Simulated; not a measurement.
Comparisons within one model: bond-orbital model of a tetrahedral semiconductor (Harrison's universal couplings). A value that a table varies takes the place of the one given here.

Hybrid level eh = (es + 3 ep)/4; metallic energy V1 = (ep - es)/4 for each atom; covalent energy V2 = 3.22 hbar^2/(m d^2); polar energy V3 = (ehc - eha)/2; hbar^2/m = 2c, c = hbar^2/2m0. Polarity ap = V3/sqrt(V2^2 + V3^2), covalency ac = V2/sqrt(V2^2 + V3^2). p-p coupling at Gamma Exx = (4/3)(2.22 - 2 x 0.63) hbar^2/(m d^2) = 1.28 hbar^2/(m d^2), s-s coupling Ess = 4 x 1.32 hbar^2/(m d^2).

Constants: hbar^2/2m0 = 3.80998211 eV angstrom^2; e^2/(4 pi eps0) = 14.39964547 eV angstrom.

Inputs chosen for the exercise (near tabulated values for Ge; the model gives trends, and its gaps can be far from the real ones; not measured data): esc = -15.03 eV (s level, cation); epc = -7.29 eV (p level, cation); esa = -15.03 eV (s level, anion); epa = -7.29 eV (p level, anion); d = 2.44 angstrom (bond length); Z = 4 (valence electrons of the anion).

## Polarity, charge and susceptibility across compounds

Compounds, values chosen for the exercise (eV, angstrom):
```
name          esc    epc     esa     epa     d  Z
CdTe-like   -7.23  -3.98  -19.08   -9.61   2.8  6
Si-like    -14.66  -7.65  -14.66   -7.65  2.36  4
InSb-like  -10.28  -5.36  -16.27   -8.02  2.81  5
GaSb-like  -11.52  -5.66  -16.23   -8.04  2.65  5
Ge-like    -15.32  -7.27  -15.32   -7.27  2.44  4
GaN-like    -11.6  -5.62  -26.25  -13.67  1.95  5
```

Z* = 4 ap - (Z - 4). Bond-orbital susceptibility: eps = 1 + gamma^2 pi N e^2 d^2 V2^2/(3 (V2^2 + V3^2)^(3/2)) with N = 8 electrons per cell of volume 16 d^3/(3 sqrt3), e^2 = e^2/(4 pi eps0) and gamma = 1 (no scale factor, so all values come out low).

Series:
```
name       V2 (eV)  V3 (eV)     ap     Z*   eps
CdTe-like    3.130    3.592  0.754  1.016  2.27
Si-like      4.405    0.000  0.000  0.000  4.77
InSb-like    3.107    1.746  0.490  0.960  3.97
GaSb-like    3.494    1.481  0.390  0.561  4.30
Ge-like      4.121    0.000  0.000  0.000  4.90
GaN-like     6.453    4.850  0.601  1.403  2.59
```

What can be read from the table?

The most polar is CdTe-like (ap = 0.75) and the least Si-like and Ge-like. eps - 1 goes as ac^3/(d V2), that is as d ac^3: the largest value, 4.90, is that of Ge-like and the smallest that of CdTe-like; long and covalent bonds polarise most; the scale factor, held fixed here, grows down the periodic table and changes the order of real crystals. Short bonds raise V2 as 1/d^2 and so lower the polarity for a given V3.

## Natural valence-band line-up

Ev is the lower root of [[epa, 1.28 u], [1.28 u, epc]], u = hbar^2/(m d^2). Without interface dipole the offset is the difference of Ev. With the dipole taken as complete, the mean hybrid levels (ehc + eha)/2 line up instead, so Ev less that mean is compared. Offsets are against the first row.

Line-up (eV):
```
name            Ev  mean hybrid  offset, natural  offset, hybrids aligned
CdTe-like   -9.873       -8.385            0.000                    0.000
Si-like     -9.401       -9.402            0.471                    1.489
InSb-like   -8.505       -8.336            1.368                    1.319
GaSb-like   -8.679       -8.606            1.194                    1.415
Ge-like     -8.908       -9.283            0.964                    1.862
GaN-like   -14.418      -11.965           -4.545                   -0.965
```

How do the results move?

On the natural scale InSb-like has the highest valence band and GaN-like the lowest, 5.91 eV apart; Ev is the anion p level pushed down by the p-p coupling, most for short and weakly polar bonds; cation d levels, left out, change the order of some real compounds. Aligning the hybrids changes the offsets by up to 3.58 eV (GaN-like) and reverses no sign.

## Bond length

d is scaled; levels stay. E0 is the s-like conduction level less Ev at Gamma (Ess = 5.28 u, Exx = 1.28 u); Z* = 4 ap - (Z - 4).

Against d:
```
d/d0  V2 (eV)      ap     Z*  Ev (eV)  E0 (eV)
0.94    4.664  0.0000  0.000   -9.144    1.762
0.96    4.472  0.0000  0.000   -9.068    1.370
0.98    4.291  0.0000  0.000   -8.996    1.002
0.99    4.205  0.0000  0.000   -8.962    0.827
1.00    4.121  0.0000  0.000   -8.928    0.656
1.01    4.040  0.0000  0.000   -8.896    0.491
1.02    3.961  0.0000  0.000   -8.865    0.330
1.04    3.810  0.0000  0.000   -8.805    0.023
```

What can be read from the table?

Compression raises V2 and E0: dE0/d ln(volume) = -5.60 eV, of which the valence band gives -1.09. The bond stays non-polar.

## What each value does

The bond-antibond splitting is 2 sqrt(V2^2 + V3^2). E0 is the upper root of [[esa, 5.28 u], [5.28 u, esc]] less the lower root of [[epa, 1.28 u], [1.28 u, epc]], u = hbar^2/(m d^2). Each row changes one parameter from the base and keeps the others.

Results:
```
case                    ap  bond-antibond splitting (eV)  Ev (eV)  E0 (eV)
base                0.0000                         8.243   -8.928    0.656
esc = -14.53 eV     0.0152                         8.243   -8.928    0.911
epc = -6.79 eV      0.0454                         8.251   -8.697    0.425
esa = -14.53 eV    -0.0152                         8.243   -8.928    0.911
epa = -6.79 eV     -0.0454                         8.251   -8.697    0.425
d = 2.49 angstrom   0.0000                         7.915   -8.863    0.322
```

What can be read from the table?

The largest shifts from the base row, up to three for each result and ties (the steps differ in size, so this ranks the rows, not the parameters). ap: epc +0.0454, epa -0.0454, esc +0.0152, esa -0.0152; unchanged at the printed digits by d. bond-antibond splitting (eV): d -0.328, epc +0.009, epa +0.009; unchanged at the printed digits by esc and esa. Ev (eV): epc +0.231, epa +0.231, d +0.065; unchanged at the printed digits by esc and esa. E0 (eV): d -0.334, esc +0.255, esa +0.255.

Run: a small program, `OMP_NUM_THREADS=1 python calculate.py 1482517 1482518 out.jsonl`; Intel(R) Xeon(R) Processor @ 2.30GHz, one thread, shared host; about 0.01 s of CPU time with all checks.
